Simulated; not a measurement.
Inside a calculation. Model: transient enhanced diffusion after implantation: plus-n interstitials, dissolving clusters and loss to the surface. Computed by a small Python program that keeps every step. Command: `OMP_NUM_THREADS=1 python calculate.py 3004838 3004839 out.jsonl ted walk`. One thread of a shared host (Intel(R) Xeon(R) Processor @ 2.30GHz), about 0.01 s of CPU time with the checks. Intermediate numbers are printed to about 7 digits and carried at full precision; extremes and crossings named in words are read from the listed rows.

The implant leaves n Q interstitials in clusters at depth R_p. While clusters last they hold the free interstitials at a supersaturation S = C_I/C_I*; interstitials drain to the surface, and the part f_I of the dopant diffusion that uses interstitials speeds up in proportion to S.

Inputs (values chosen for the exercise, modelled on phosphorus in silicon):
```
quantity,value,unit
dopant prefactor D0,4.56,cm^2/s
dopant activation energy E,3.65,eV
interstitial share f_I of the diffusion,1,-
prefactor of D_I C_I*,1.5e+26,1/(cm s)
activation energy of D_I C_I*,4.93,eV
prefactor S0 of the supersaturation,2.1e-05,-
energy E_S of the supersaturation,1.51,eV
implant dose Q,3.8e+13,1/cm^2
interstitials kept per ion n,1.2,-
depth of the damage R_p,96,nm
surface recombination length L_s,7,nm
starting width of the dopant profile sigma_0,5.3,nm
anneal (peak) temperature T,975,C
hold time t,38,s
```

Anneal: isothermal.

Constants: k_B = 8.617333262e-05 eV/K.

## Rates at the anneal temperature

D* = D0 exp(-E/(k_B T)); D_I C_I* = P0 exp(-E_I/(k_B T)); S = 1 + S0 exp(E_S/(k_B T)); flux to the surface J = D_I C_I* (S - 1)/(R_p + L_s); D/D* = f_I S + (1 - f_I)/S, taking vacancies as depleted to 1/S. 1 nm = 1e-7 cm. Temperatures in kelvin are T(C) + 273.15.

equilibrium diffusivity D* = 8.336819e-15 cm^2/s

D_I C_I* = 1860993 1/(cm s)

supersaturation S = 27.26002

flux J = 4.744632e+12 1/(cm^2 s)

enhancement D/D* = 27.26002

## Duration and total effect at this temperature

The clusters last tau = n Q/J. If they dissolve fully at this T, the extra budget is (D/D* - 1) D* tau.

duration tau = 9.610862 s

extra budget if complete = 2.104058e-12 cm^2

For f_I S well above 1 this is f_I n Q (R_p + L_s) D*/(D_I C_I*) = 2.10e-12 cm^2, which does not depend on S.

## The anneal

Isothermal: T is constant for the time t. Integrate dN/dt = -J while N > 0 from N = n Q, and d(Dt)/dt = D* (D/D*) while N > 0, D* afterwards; sigma^2 = sigma_0^2 + 2 (Dt).

budget (Dt) with the transient = 2.420857e-12 cm^2

budget without it = 3.167991e-13 cm^2

share of interstitials left = 0

final width sigma = 22.63319 nm

width without the transient = 9.562940 nm

The clusters are gone before the end. The budget is 7.64 times the equilibrium one. Caution: a constant S is a simplification: real clusters ripen, so S falls during the anneal; extrinsic diffusion, dopant clustering and the effect of the surface on the dopant profile are ignored.

## Complete anneals at different temperatures

Each row is isothermal and lasts just tau = n Q/J; total budget D* (D/D*) tau, equilibrium part D* tau; sigma^2 = sigma_0^2 + 2 (Dt).

Removing all clusters:
```
T (C),S,tau (s),total budget (cm^2),equilibrium part (cm^2),sigma (nm)
700,1388.561,7.675193e+04,6.079819e-11,4.378502e-14,110.3980
750,576.569,1.046036e+04,2.886595e-11,5.006503e-14,76.1661
800,260.151,1.716558e+03,1.470772e-11,5.653526e-14,54.4943
850,126.275,3.308667e+02,7.974827e-12,6.315454e-14,40.2872
900,65.429,7.338295e+01,4.572603e-12,6.988612e-14,30.7020
950,35.988,1.840816e+01,2.760153e-12,7.669748e-14,24.0857
1000,20.933,5.147530e+00,1.749156e-12,8.356008e-14,19.4402
1050,12.849,1.584939e+00,1.162212e-12,9.044900e-14,16.1410
1100,8.316,5.317197e-01,8.094931e-13,9.734265e-14,13.7836
```

tau falls by a factor 140000 from the first row to the last, with an activation energy near E_I - E_S = 3.42 eV. The total budget goes from 6.08e-11 to 8.09e-13 cm^2: a hotter anneal gives less diffusion, as D*/(D_I C_I*) falls with an energy E_I - E = 1.28 eV. This is why damage is removed hot and fast.

Checks made by the program: budget against direct integration (relative difference below 1e-10).
